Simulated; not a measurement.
Ellingham lines: oxide stability, oxygen pressures, gas ratios and reactions at interfaces: one step, computed by a small program. Command: `OMP_NUM_THREADS=1 python calculate.py 3028526 3028527 out.jsonl elling walk`. One thread of a shared host (Intel(R) Xeon(R) Processor @ 2.30GHz), about 0.01 s of CPU time with the checks.

dG = dH - T dS with constant dH and dS, pure solids at unit activity unless said otherwise, pressures in bar. The gas reaction is 2 CO + O2 -> 2 CO2. Melting, changes of phase, lower oxides and carbides, which would bend or add lines, are left out.

Question. Displacement at an interface. Metal 2 + oxide 1 -> metal 1 + oxide 2 has dG_x = dG_2 - dG_1 per mole of O2 moved. With metal 1 dissolved at activity a the reaction gains n R T ln a; it is at equilibrium for log10 a* = -dG_x/(n R T ln 10). The lines cross at T_x = (dH_2 - dH_1)/(dS_2 - dS_1).

Inputs (values chosen for the exercise, modelled on Cr2O3 (oxide 1) and SiO2 (oxide 2)):
```
quantity                             value       unit
dH of oxide 1                       -742.2  kJ/mol O2
dS of oxide 1                         -169  J/(mol K)
dH of oxide 2                       -903.6  kJ/mol O2
dS of oxide 2                         -173  J/(mol K)
metal atoms per O2 in oxide 1, n  1.333333          -
activity of metal 1 in an alloy     0.0077          -
temperature T                         1150          K
```

Reactions per mole of O2: 4/3 Cr + O2 -> oxide 1; Si + O2 -> oxide 2.

dG of oxide 2 = -704.65 kJ/mol O2

dG of oxide 1 = -547.85 kJ/mol O2

Constants: R = 8.314462618 J/(mol K).

Give: dG_x, pure metals; dG_x at the activity a; log10 a*; crossing temperature T_x.

Answer.

dG_x, pure metals = -156.8 kJ/mol O2

dG_x at the activity a = -218.8 kJ/mol O2

log10 a* = 5.341

Crossing temperature T_x: none between 300 and 2500 K

Metal 2 reduces oxide 1 at any activity of metal 1 up to 1, since a* is not below 1: an interlayer of oxide 2 grows. Compounds of the two metals and mixed oxides are left out and can change the verdict.
